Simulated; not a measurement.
Sublimation growth of silicon carbide: vapour species, transport through an inert gas, growth rate and heat balance: one step, computed by a small program. Command: `OMP_NUM_THREADS=1 python calculate.py 3120878 3120879 out.jsonl pvt walk`. One thread of a shared host (Intel(R) Xeon(R) Processor @ 2.30GHz), about 0.01 s of CPU time with the checks.

One-dimensional transport from source to seed; both surfaces are in equilibrium with SiC and carbon. Silicon is in excess in the vapour, so the carbon flux sets the growth. Molar volume of SiC 12.47 cm^3/mol; masses 28.09, 68.18 and 52.11 g/mol for Si, Si2C and SiC2.

Problem. Vapour at seed and source. log10(p_i/Pa) = A_i - B_i/T. Si/C = (p_Si + 2 p_Si2C + p_SiC2)/(p_Si2C + 2 p_SiC2); the carbon carried is p_Si2C + 2 p_SiC2.

Inputs (values chosen for the exercise, of the order of those over SiC in contact with graphite):
```
quantity                      value  unit
A(Si)                         12.82     -
B(Si)                         27520     K
A(Si2C)                       14.87     -
B(Si2C)                       34150     K
A(SiC2)                       15.07     -
B(SiC2)                       34030     K
seed temperature T             2310     K
source less seed temperature     79     K
```

Give: pressures at the seed; pressures at the source; Si/C in the vapour at the seed; total at the source; ratio of carbon carried, source over seed.

Solution.

pressures at the seed (Pa): Si 8.065, Si2C 1.220, SiC2 2.180

pressures at the source (Pa): Si 19.98, Si2C 3.76, SiC2 6.69

Si/C in the vapour at the seed = 2.273

total at the source = 30.43 Pa

ratio of carbon carried, source over seed = 3.073

Si is the main species at the seed.
